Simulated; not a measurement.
Inside a calculation. Model: silicon, its oxide and volatile SiO: active and passive oxidation, oxide removal in vacuum and hydrogen. Computed by a small Python program that keeps every step. Command: `OMP_NUM_THREADS=1 python calculate.py 3026573 3026574 out.jsonl sioeq walk`. One thread of a shared host (Intel(R) Xeon(R) Processor @ 2.30GHz), about 0.01 s of CPU time with the checks. Intermediate numbers are printed to about 7 digits and carried at full precision; extremes and crossings named in words are read from the listed rows.

Ideal gases, pure solids, standard pressure 1e5 Pa; N_Si = 49.9 atoms/nm^3, N_ox = 22.1 SiO2/nm^3, masses SiO 44.085 u and O2 31.998 u.

Inputs (values chosen for the exercise, modelled on the Si-O-H system):

| quantity | value | unit |
|---|---|---|
| dH of Si + SiO2 -> 2 SiO(g) | 700 | kJ/mol |
| dS of Si + SiO2 -> 2 SiO(g) | 332 | J/(mol K) |
| temperature T | 1030 | K |
| total pressure p | 1 | Pa |
| oxidant fraction y | 190 | ppm |
| sticking coefficient s | 0.051 | - |
| oxide thickness d | 1.5 | nm |
| evaporation coefficient alpha of SiO | 0.0082 | - |

Ambient: O2 at low pressure (molecular flow).

Constants: R = 8.314462618 J/(mol K); u = 1.6605390666e-27 kg; k_B = 1.380649e-23 J/K; e = 1.602176634e-19 C; N_A = 6.02214076e+23 1/mol.

## SiO pressure over Si and SiO2

At the Si/SiO2 contact p_eq(SiO) = 1e5 Pa x exp[-(dH - T dS)/(2 R T)]. Free evaporation: flux = alpha p_eq/sqrt(2 pi M k_B T); two SiO remove one SiO2, so the oxide thins at flux/(2 N_ox).

p_eq(SiO) = 8.346272e-05 Pa

evaporation flux = 0.008462258 1/(nm^2 s)

thinning rate = 1.914538e-04 nm/s

time to remove the oxide in vacuum = 7834.789 s

p_eq rises a decade for each 58 K. Caution: real oxides go by voids that nucleate and spread, which takes longer than uniform thinning.

## Active or passive

At the Si/SiO2 contact p_eq(SiO) = 1e5 Pa x exp[-(dH - T dS)/(2 R T)]. Molecular flow: each O2 that sticks makes two SiO. The surface stays bare (active) while 2 s p_ox/sqrt(M_O2) < alpha p_eq/sqrt(M_SiO), so p_c = alpha p_eq sqrt(M_O2/M_SiO)/(2 s). Etch rate when active = 2 s x flux of O2/N_Si. p_ox = y p.

oxidant pressure p_ox = 1.90e-04 Pa

critical pressure p_c = 5.716395e-06 Pa

p_ox/p_c = 33.23773

etch rate at min(p_ox, p_c) = 0.01017506 nm/min

temperature above which the surface stays bare = 1126.581 K

Passive: oxide covers the surface; the rate given is the largest active one, reached just below p_c.

## Removing the oxide in this ambient

The net loss of SiO is the evaporation flux alpha p_eq/sqrt(2 pi M k_B T) times (1 - p_ox/p_c); time = 2 N_ox d/flux; none if the net flux is not positive (shown as 0).

net flux of SiO = 0 1/(nm^2 s)

bake time = 0 s

The oxide cannot be removed at this T.

## The boundary against temperature

The formulas are those given above.

Boundary:

| T (K) | p_eq(SiO) (Pa) | p_c (Pa) | largest etch rate, at p_ox = p_c (nm/min) | state at p_ox |
|---|---|---|---|---|
| 973 | 7.615685e-06 | 5.216013e-07 | 9.552467e-04 | passive |
| 1048 | 1.684018e-04 | 1.153391e-05 | 2.035303e-02 | passive |
| 1123 | 2.462522e-03 | 1.686591e-04 | 2.875102e-01 | passive |
| 1198 | 2.573602e-02 | 1.762670e-03 | 2.909216e+00 | active |
| 1273 | 2.039918e-01 | 1.397148e-02 | 2.236977e+01 | active |
| 1348 | 1.284219e+00 | 8.795669e-02 | 1.368539e+02 | active |
| 1423 | 6.659466e+00 | 4.561094e-01 | 6.907167e+02 | active |
| 1498 | 2.928627e+01 | 2.005828e+00 | 2.960542e+03 | active |

From 973 to 1498 K the tolerated oxidant rises by 6.6 decades, with the slope dH/2 = 3.63 eV. The given ambient is active in 5 of the eight rows. At 973 K a bare surface needs under 5.2e-7 Pa of oxidant, which is why cool epitaxy needs ultraclean gas, low pressure or high vacuum. Caution: above about 1 Pa the flow is no longer molecular, so the hottest rows are out of range.

Checks made by the program: van 't Hoff slope (relative difference below 1e-10).
